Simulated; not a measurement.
Worked calculation: electron mobility of a polar semiconductor by Rode's iterative solution of the Boltzmann equation. Computed by a small Python program that keeps every step. Command: `OMP_NUM_THREADS=1 python calculate.py 3011225 3011226 out.jsonl rode walk`. One thread of a shared host (Intel(R) Xeon(R) Processor @ 2.30GHz), about 0.01 s of CPU time with the checks. Intermediate numbers are printed to about 7 digits and carried at full precision; extremes and crossings named in words are read from the listed rows.

The distribution is f(E) + e F l(E) (-df/dE) cos(theta) for a weak field F, theta counted from the force; l(E) is a mean free path. Elastic processes enter by their momentum rate, polar optical phonons by out- and in-scattering terms. One valley only: where upper valleys lie close, measured mobilities are lower. The density n is prescribed, even where a narrow-gap material would have more intrinsic carriers.

Inputs (values chosen for the exercise, modelled on AlN):
```
quantity                               value    unit
effective mass m                       0.331     m_0
non-parabolicity alpha                   0.1    1/eV
static permittivity eps_s                8.5       -
high-frequency permittivity eps_inf      4.6       -
density rho                             3260  kg/m^3
sound velocity v_l                     11000     m/s
acoustic deformation potential D_A       8.8      eV
optical phonon energy hbar w             108     meV
piezoelectric coupling K               0.096       -
electron density n                   2.3e+16  1/cm^3
compensation ratio C                       0       -
temperature T                            400       K
grid points per phonon energy s            6       -
iteration cap                              2       -
```

Band: Kane. Elastic processes: acoustic, piezoelectric, impurity.

Constants: k_B = 8.617333262e-05 eV/K; m_0 = 9.1093837015e-31 kg; e = 1.602176634e-19 C; hbar = 1.054571817e-34 J s; eps_0 = 8.8541878128e-12 F/m; k_B = 1.380649e-23 J/K; hbar = 6.582119569e-16 eV s.

## Fermi level and screening

Kane band: hbar^2 k^2/(2 m) = E (1 + alpha E), speed v = hbar k/(m (1 + 2 alpha E)), states per spin, volume and energy g(E) = m k (1 + 2 alpha E)/(2 pi^2 hbar^2); overlap factors are set to 1. Masses are multiplied by m_0 and all formulas are in SI units. The reduced Fermi level eta = E_F/(k_B T) solves n = 2 Z int g f dE with f = 1/(1 + exp(x - eta)) (Z = 1 unless valleys are given); screening length L_s = sqrt(eps_s eps_0 k_B T/(e^2 dn/deta)), dn/deta = 2 Z int g f (1 - f) dE. Integrals over x = E/(k_B T) use 160 Gauss-Legendre points in u = sqrt(x) from 0 to sqrt(max(eta, 0) + 32). N_I = n (1 + C)/(1 - C).

reduced Fermi level eta = -5.779760

screening length L_s = 26.54706 nm

ionised impurity density N_I = 2.30e+16 1/cm^3

## Rates on one ladder of the grid

Phonon occupation N_q = 1/(exp(hbar w/(k_B T)) - 1). Acoustic deformation potential (elastic, equipartition, absorption and emission together): 1/tau = 2 pi k_B T D_A^2 g(E)/(hbar rho v_l^2). Piezoelectric (elastic, unscreened, momentum relaxation): 1/tau = e^2 K^2 k_B T m (1 + 2 alpha E)/(2 pi eps_s eps_0 hbar^3 k), with alpha = 0 for a parabolic band. Singly charged impurities, momentum relaxation: 1/tau = N_I e^4 m (1 + 2 alpha E) Phi/(8 pi (eps_s eps_0)^2 hbar^3 k^3), with alpha = 0 for a parabolic band. Brooks-Herring: Phi = ln(1 + b) - b/(1 + b), b = 4 k^2 L_s^2. Polar optical, unscreened: W = e^2 w (1/eps_inf - 1/eps_s) m (1 + 2 alpha E') ln|(k + k')/(k - k')| / (4 pi eps_0 hbar^2 k), times N_q for absorption (E' = E + hbar w) and N_q + 1 for emission (E' = E - hbar w > 0), with alpha = 0 for a parabolic band; mean cosine of the angle <cos> = (k^2 + k'^2)/(2 k k') - 1/ln|(k + k')/(k - k')|. Energy grid E_j = (j + 1/2) hbar w/s, j = 0, 1, ..., up to (max(eta, 0) + 18) k_B T, so that E_j +/- hbar w are grid points; l = 0 beyond the grid; integrals are sums times the spacing. With f' = f(E'): out-scattering S_o = sum over absorption and emission of W (1 - f')/(1 - f); nu = sum of elastic rates; the in-scattering weights are c+ = W_abs <cos> (1 - f')/(1 - f) for E' = E + hbar w and c- likewise for emission.

Points j = s/2, s/2 + s, ... (the first seven rungs, or as many as the grid holds), rates in 1e12/s:
```
E (meV)   v (m/s)        nu       S_o        c+        c-
63       256334.9  3.111210    9.0913  3.770622   0.00000
171      415706.7  3.605096  131.5596  4.606893  51.10084
279      522886.7  4.328420  154.0522  4.806459  80.64093
387      606645.9  5.032135  157.1676  4.857896  91.29484
495      676095.2  5.711484  156.4676  4.859825  96.13340
603      735587.1  6.373097  154.7799  4.843083  98.58902
```

Points one phonon energy apart are coupled only to each other, so the grid falls into s independent ladders.

## The first two iterations on one ladder of the grid

Iteration: l_new(E) = [v(E) + c+ l(E + hbar w) + c- l(E - hbar w)]/(nu + S_o), from l = 0.

l after iteration 1 (nm): 21.00670  3.07556  3.30146  3.74012  4.16882  4.56453

l after iteration 2 (all rungs but the last shown) (nm): 21.95706  11.12995  4.98091  5.72321  6.52259

In-scattering lengthens l on the lowest rung by 4.5 % and on the second by 261.9 % in this step.

## The whole iteration

mu = e sum g v l f (1 - f) / (3 k_B T sum g f) over the grid; stop when mu changes by less than 1e-8 of itself.

Course of the iteration:
```
iteration  mu (cm^2/(V s))  relative change
1                 306.6536         1.000000
2                 336.3173         0.088201
```

mobility mu = 336.3173 cm^2/(V s)

iterations = 2

The cap of 2 iterations was reached with mu still rising by 8.8 % in the last step, so the value is too low.

Reruns converge with iteration cap = 200.
